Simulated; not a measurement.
Worked calculation: hydrogen passivation and dissociation of interface defects with a spread of activation energies. Computed by a small Python program that keeps every step. Command: `OMP_NUM_THREADS=1 python calculate.py 3029440 3029441 out.jsonl passivation walk`. One thread of a shared host (Intel(R) Xeon(R) Processor @ 2.30GHz), about 0.01 s of CPU time with the checks. Intermediate numbers are printed to about 7 digits and carried at full precision; extremes and crossings named in words are read from the listed rows.

All defects start passivated and lose hydrogen by HP -> P + H; no hydrogen is supplied. Activation energies are normally distributed.

Inputs (values chosen for the exercise, close to those used for dangling bonds at Si/SiO2):

| quantity | value | unit |
|---|---|---|
| defect density N_0 | 1.8e+12 | cm^-2 |
| mean dissociation energy E_d | 2.83 | eV |
| spread s_d | 0.079 | eV |
| prefactor k_d0 | 3e+12 | 1/s |
| anneal temperature T | 870 | K |
| anneal time t | 12000 | s |

Ambient: vacuum.

Constants: k_B = 8.617333262e-05 eV/K.

## Sites at the mean energies

b = k_d0 exp(-E_d/k_B T); the active share of one kind of site is 1 - exp(-b t).

dissociation rate b = 1.211602e-04 1/s

active share, single energy = 0.7663480

## A five-point average

Gauss-Hermite nodes for a unit normal variable, z = 0, +/-1.355626, +/-2.856970 with weights 0.533333, 0.222076, 0.011257; the energy is E_d + s_d z.

Nodes:

| z | weight | energy (eV) | rate (1/s) | active share |
|---|---|---|---|---|
| -2.856970 | 0.011257 | 2.604299 | 2.459289e-03 | 1.000000 |
| -1.355626 | 0.222076 | 2.722906 | 5.055242e-04 | 0.997680 |
| 0.000000 | 0.533333 | 2.830000 | 1.211602e-04 | 0.766348 |
| 1.355626 | 0.222076 | 2.937094 | 2.903876e-05 | 0.294229 |
| 2.856970 | 0.011257 | 3.055701 | 5.969122e-06 | 0.069124 |

active share, five points = 0.7076560

## Average over the spread

Full average: z from -5 to 5 in steps of 0.125 with normalised weights exp(-z^2/2), energy = mean + spread x z.

active share = 0.7078772

active defects = 1.274179e+12 cm^-2

The spread changes the active share from 0.766 to 0.708.

## Isochronal anneals

The formulas are those given above.

Same time, other temperatures:

| T (K) | b (1/s) | active share, single energy | active share, spread |
|---|---|---|---|
| 700 | 1.264789e-08 | 1.517631e-04 | 3.574235e-04 |
| 750 | 2.886411e-07 | 3.457702e-03 | 7.196954e-03 |
| 800 | 4.455597e-06 | 5.206294e-02 | 8.850951e-02 |
| 850 | 4.984533e-05 | 4.501688e-01 | 4.863352e-01 |
| 900 | 4.264015e-04 | 9.940049e-01 | 9.283207e-01 |
| 950 | 2.909962e-03 | 1.000000e+00 | 9.989372e-01 |
| 1000 | 1.638887e-02 | 1.000000e+00 | 9.999990e-01 |
| 1050 | 7.829231e-02 | 1.000000e+00 | 1.000000e+00 |
| 1100 | 3.244490e-01 | 1.000000e+00 | 1.000000e+00 |

Hydrogen is lost over a window: solving the same formulas, the share goes from 10 to 90 % within 91 K with the spread and 67 K without, since weakly bound sites go early and strongly bound ones late; half is lost near 851 K, where k_B T ln(k_d0 t) is about E_d.

## Isothermal kinetics

Times are decades about 1/b of the mean site. The last column is the part of the change still to come; rows stop once it is below 1e-5.

Against time:

| t (s) | active share, single energy | active share, spread | unreacted part |
|---|---|---|---|
| 8 | 9.688121e-04 | 1.684398e-03 | 9.983156e-01 |
| 80 | 9.645993e-03 | 1.647477e-02 | 9.835252e-01 |
| 800 | 9.237880e-02 | 1.380632e-01 | 8.619368e-01 |
| 8000 | 6.206446e-01 | 6.086831e-01 | 3.913169e-01 |
| 80000 | 9.999383e-01 | 9.719236e-01 | 2.807636e-02 |
| 800000 | 1.000000e+00 | 9.998966e-01 | 1.033933e-04 |

A single energy finishes within about two decades of time. With the spread the unreacted part is 0.98 at 80 s and still 0.028 at 80000 s, where one energy leaves 6.2e-5: a width of s/k_B T = 1.05 in ln(rate) stretches the decay only mildly.

Checks made by the program: the average on a grid twice as fine (relative difference 2e-08).
